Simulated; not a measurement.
# Carrier lifetime from Shockley-Read-Hall, radiative, Auger and surface recombination, step by step

A worked calculation. Computed by a small Python program that keeps every step. Command: `OMP_NUM_THREADS=1 python calculate.py 3002162 3002163 out.jsonl lifetime walk`. One thread of a shared host (Intel(R) Xeon(R) Processor @ 2.30GHz), about 0.02 s of CPU time with the checks. Intermediate numbers are printed to about 6 digits and carried at full precision; extremes and crossings named in words are read from the listed rows.

Energies are counted from the top of the valence band. Boltzmann statistics, full ionisation, and equal excess densities of electrons and holes.

Inputs (values chosen for the exercise, with bands modelled on ZnSe): gap E_g = 2.75 eV; electron mass m_e = 0.152 m_0; valleys M_c = 1; hole mass m_h = 0.779 m_0; temperature T = 350 K; doping N = 9.4e+16 cm^-3; trap level E_t = 1.24 eV; trap density N_t = 6.4e+14 cm^-3; electron cross-section sigma_n = 9.2e-17 cm^2; hole cross-section sigma_p = 2e-16 cm^2; radiative coefficient B = 3.2e-11 cm^3/s; Auger coefficient C_n = 2.6e-31 cm^6/s; Auger coefficient C_p = 7.2e-32 cm^6/s; excess density dn = 9.9e+12 cm^-3; generation rate G = 9.5e+19 cm^-3 s^-1; diffusion coefficient D = 8.9 cm^2/s; surface velocity S = 7.6 cm/s; thickness W = 3 micrometre.

Doping: n-type. Surface term: two equal surfaces.

Constants: m_0 = 9.1093837015e-31 kg; k_B = 1.380649e-23 J/K; h = 6.62607015e-34 J s; k_B = 8.617333262e-05 eV/K.

## Equilibrium densities

N_c = 2 M_c (2 pi m_e k_B T/h^2)^(3/2) and N_v = 2 (2 pi m_h k_B T/h^2)^(3/2), masses in units of m_0. n_i = sqrt(N_c N_v) exp(-E_g/2 k_B T); majority density N/2 + sqrt(N^2/4 + n_i^2), minority density n_i^2 over it.

N_c = 1.87395e+18 cm^-3

N_v = 2.17419e+19 cm^-3

n_i = 0.101368 cm^-3

n_0 = 9.40e+16 cm^-3

p_0 = 1.09313e-19 cm^-3

## Capture times and SRH densities

v = sqrt(3 k_B T/m) with m_e or m_h; tau_n0 = 1/(sigma_n v_n N_t), tau_p0 = 1/(sigma_p v_p N_t); n1 = N_c exp(-(E_g - E_t)/k_B T), p1 = N_v exp(-E_t/k_B T).

v_n = 3.23571e+07 cm/s

v_p = 1.42930e+07 cm/s

tau_n0 = 5.24883e-07 s

tau_p0 = 5.46597e-07 s

n1 = 3.38622e-04 cm^-3

p1 = 30.3448 cm^-3

n1 and p1 are both far below the doping: the level acts as a deep recombination centre.

## Surface lifetime

The slowest diffusion mode has x tan x = S W/(2 D) with 0 < x < pi/2 (bisection), and tau_s = W^2/(4 x^2 D). The common approximation is W/(2 S) + W^2/(pi^2 D).

x = 0.0113174

tau_s = 1.97377e-05 s

approximate tau_s = 1.97379e-05 s

The approximation is off by 9.2e-4 %. Recombination at the surfaces limits: tau_s is close to W/2S.

## Lifetimes at the given injection

With n = n_0 + dn, p = p_0 + dn and U/dn = 1/tau: (n p - n_i^2)/dn = n_0 + p_0 + dn = s; 1/tau_SRH = s/[tau_p0 (n + n1) + tau_n0 (p + p1)]; 1/tau_rad = B s; 1/tau_Aug = (C_n n + C_p p) s; the rates add, with 1/tau_s. Radiative efficiency = tau_eff/tau_rad; effective diffusion length = sqrt(D tau_eff).

tau_SRH at dn = 5.46652e-07 s

tau_rad at dn = 3.32412e-07 s

tau_Aug at dn = 4.35178e-04 s

effective lifetime at dn = 2.04474e-07 s

radiative efficiency at dn = 0.615123

effective diffusion length at dn = 13.4901 micrometre

Radiative recombination carries 62 % of the rate; dn/N = 1.1e-4 is low injection.

## Steady state under generation

dn solves dn/tau_eff(dn) = G (60 bisections in ln dn between 1e-2 and 1e22 cm^-3); the splitting of the quasi-Fermi levels is k_B T ln(n p/n_i^2).

steady excess density = 1.94245e+13 cm^-3

lifetime in the steady state = 2.04469e-07 s

quasi-Fermi splitting under G = 2.23967 eV

The splitting, an upper bound for e V_oc, is 81 % of the gap.

## Lifetime against injection

Rows stop below half the smaller effective density of states.

Lifetimes (s):
```
dn (cm^-3)          SRH    radiative        Auger    effective  radiative efficiency  fastest channel
1.00e+10    5.46597e-07  3.32447e-07  4.35282e-04  2.04480e-07              0.615075        radiative
1.00e+11    5.46597e-07  3.32446e-07  4.35281e-04  2.04479e-07              0.615075        radiative
1.00e+12    5.46602e-07  3.32443e-07  4.35272e-04  2.04479e-07              0.615079        radiative
1.00e+13    5.46652e-07  3.32411e-07  4.35177e-04  2.04474e-07              0.615123        radiative
1.00e+14    5.47154e-07  3.32094e-07  4.34230e-04  2.04424e-07              0.615560        radiative
1.00e+15    5.52122e-07  3.28947e-07  4.24928e-04  2.03906e-07              0.619875        radiative
1.00e+16    5.97066e-07  3.00481e-07  3.46376e-04  1.97769e-07              0.658175        radiative
1.00e+17    8.17155e-07  1.61082e-07  8.94282e-05  1.33447e-07              0.828440        radiative
```

tau_SRH goes from 5.47e-7 s at low injection (the minority capture time, 5.47e-7 s) to 8.17e-7 s in the last row; at high injection it tends to tau_n0 + tau_p0 = 1.07e-6 s. Ruling channel by row: radiative from 1e10 cm^-3.

## Where in the gap a trap does harm

Low injection: tau = [tau_p0 (n_0 + n1) + tau_n0 (p_0 + p1)]/(n_0 + p_0). Depleted region (n = p = 0): generation lifetime tau_g = (tau_p0 n1 + tau_n0 p1)/n_i. n1 = N_c exp(-(E_g - E_t)/k_B T), p1 = N_v exp(-E_t/k_B T).

The same trap at other energies:
```
E_t (eV)  SRH lifetime (s)  generation lifetime (s)
0.165          1.05750e-06              4.73768e+11
0.412          5.46738e-07              1.31499e+08
0.688          5.46597e-07              1.39540e+04
0.962          5.46597e-07              1.58223e+00
1.238          5.46597e-07              1.67900e-04
1.375          5.46597e-07              1.94833e-06
1.513          5.46597e-07              1.55963e-05
1.788          5.46597e-07              1.42015e-01
2.062          5.46597e-07              1.25245e+03
2.338          5.46609e-07              1.18028e+07
2.585          5.92453e-07              4.25236e+10
```

The SRH lifetime (other channels left aside) stays within 10 % of its least value, among these rows, from E_t = 0.412 to 2.585 eV. The generation lifetime has a sharp minimum, among these rows at 1.375 eV and exactly at 1.411 eV, where tau_p0 n1 = tau_n0 p1, since generation needs two thermal jumps and the larger one rules.

Checks made by the program: n1 p1 = n_i^2 (relative difference below 1e-10); x tan x at the root (relative difference below 1e-10).
